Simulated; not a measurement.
Inside a calculation: finite square well with mass mismatch (envelope functions). Values are carried at full precision from step to step, so a last printed digit may differ when a step is redone from the rounded ones.

A square well of width L and depth V0, mass mw inside and mb outside, energies from the bottom of the well, c = hbar^2/2m0. k = sqrt(mw E/c), kappa = sqrt(mb (V0 - E)/c). psi and psi'/m are continuous at the walls (BenDaniel-Duke), so level n solves k L + 2 atan[(k/mw)/(kappa/mb)] = n pi.

Constants: hbar^2/2m0 = 3.80998211 eV angstrom^2.

Values chosen for the exercise (near those of a GaAs well in AlAs, Gamma valley only: the X edge of AlAs, about 0.2 eV up, is left out; the results hold for these values, not for the real material): L = 79 angstrom (well width); V0 = 0.946 eV (barrier height); mw = 0.0683 m0 (mass in the well); mb = 0.152 m0 (mass in the barrier); alpha_w = 0.61 1/eV (non-parabolicity in the well); alpha_b = 0.35 1/eV (non-parabolicity in the barrier).

## How many levels are bound

At E = V0 the arctangent equals pi/2, so level n is bound if k0 L > (n - 1) pi with k0 = sqrt(mw V0/c). Compare with the infinitely deep well, E1(hard) = c (pi/L)^2/mw.

k0 = 0.13023 1/angstrom
k0 L/pi = 3.2747
number of bound levels = 4
E1(hard) = 0.0882 eV

The count does not depend on mb. One more level binds at L = 96.5 angstrom.

## The lowest level by bisection

f(E) = k L + 2 atan[(k/mw)/(kappa/mb)] - pi rises with E. Twelve halvings of [0, V0]: keep the half in which f changes sign.

Bisection:

| step | low (eV) | high (eV) | midpoint (eV) | k | kappa | f |
|---|---|---|---|---|---|---|
| 1 | 0.00000 | 0.94600 | 0.47300 | 0.09208 | 0.13737 | 6.0935 |
| 2 | 0.00000 | 0.47300 | 0.23650 | 0.06511 | 0.16824 | 3.4243 |
| 3 | 0.00000 | 0.23650 | 0.11825 | 0.04604 | 0.18172 | 1.5225 |
| 4 | 0.00000 | 0.11825 | 0.05912 | 0.03256 | 0.18810 | 0.1657 |
| 5 | 0.00000 | 0.05912 | 0.02956 | 0.02302 | 0.19121 | -0.7994 |
| 6 | 0.02956 | 0.05912 | 0.04434 | 0.02819 | 0.18966 | -0.2752 |
| 7 | 0.04434 | 0.05912 | 0.05173 | 0.03045 | 0.18888 | -0.0468 |
| 8 | 0.05173 | 0.05912 | 0.05543 | 0.03152 | 0.18849 | 0.0613 |
| 9 | 0.05173 | 0.05543 | 0.05358 | 0.03099 | 0.18869 | 0.0077 |
| 10 | 0.05173 | 0.05358 | 0.05266 | 0.03072 | 0.18879 | -0.0194 |
| 11 | 0.05266 | 0.05358 | 0.05312 | 0.03086 | 0.18874 | -0.0058 |
| 12 | 0.05312 | 0.05358 | 0.05335 | 0.03093 | 0.18871 | 0.0010 |

After twelve halvings the bracket is V0/4096 = 0.231 meV wide.

## Bound levels

Solve the condition for each n (six at most). With A = cos(kL/2) for even and sin(kL/2) for odd levels, the probability in the barriers is Pb = (A^2/kappa)/(A^2/kappa + L/2 +/- sin(kL)/(2k)), + for even.

Levels:

| n | parity | E (eV) | k (1/angstrom) | kappa (1/angstrom) | Pb |
|---|---|---|---|---|---|
| 1 | even | 0.0533 | 0.03092 | 0.18872 | 0.0123 |
| 2 | odd | 0.2163 | 0.06227 | 0.17062 | 0.0469 |
| 3 | even | 0.4929 | 0.09400 | 0.13445 | 0.1061 |
| 4 | odd | 0.8640 | 0.12446 | 0.05718 | 0.2899 |

The lowest level lies at 60 % of the infinite-well value and decays into the barrier over 1/kappa = 5.3 angstrom. Above about 0.5 eV (from level 4 on) a parabolic band is a rough model.

## Mass in the plane and density of states

To first order in the in-plane energy, 1/m_par = (1 - Pb)/mw + Pb/mb for each subband. Each adds a step D = m_par/(2 pi c) to the density of states per area (spin included, one valley); 1/angstrom^2 = 1e16/cm^2.

Subbands:

| n | m_par (m0) | D (1e13/(eV cm^2)) |
|---|---|---|
| 1 | 0.0688 | 2.873 |
| 2 | 0.0701 | 2.929 |
| 3 | 0.0725 | 3.030 |
| 4 | 0.0813 | 3.395 |

## Levels with energy-dependent masses

Non-parabolic bands: mw is replaced by mw (1 + alpha_w E) and mb by mb (1 - alpha_b (V0 - E)), in k, kappa and the matching condition alike.

Solve the same condition with the energy-dependent masses, and list the shift from the parabolic levels that exist in both.

Levels:

| n | E (eV) | mass inside | mass outside | shift (meV) |
|---|---|---|---|---|
| 1 | 0.0561 | 0.0706 | 0.1047 | 2.8 |
| 2 | 0.2092 | 0.0770 | 0.1128 | -7.1 |
| 3 | 0.4276 | 0.0861 | 0.1244 | -65.3 |
| 4 | 0.6812 | 0.0967 | 0.1379 | -182.8 |
| 5 | 0.9310 | 0.1071 | 0.1512 | - |

Level 1 moves by +2.8 meV and level 4 by -182.8 meV. The lighter mass deep in the barrier hardens the wall for low levels; the heavier mass in the well wins higher up. The heavier mass inside raises k at E = V0, which binds further levels (1 of them among the six at most that are listed).

## Checks

- Lowest level by finite differences (200 cells across the well) against the matching condition, eV: both 0.0533.

A small program: `OMP_NUM_THREADS=1 python calculate.py 1281006 1281007 out.jsonl`; about 0.01 s, one thread, shared Intel(R) Xeon(R) Processor @ 2.30GHz.
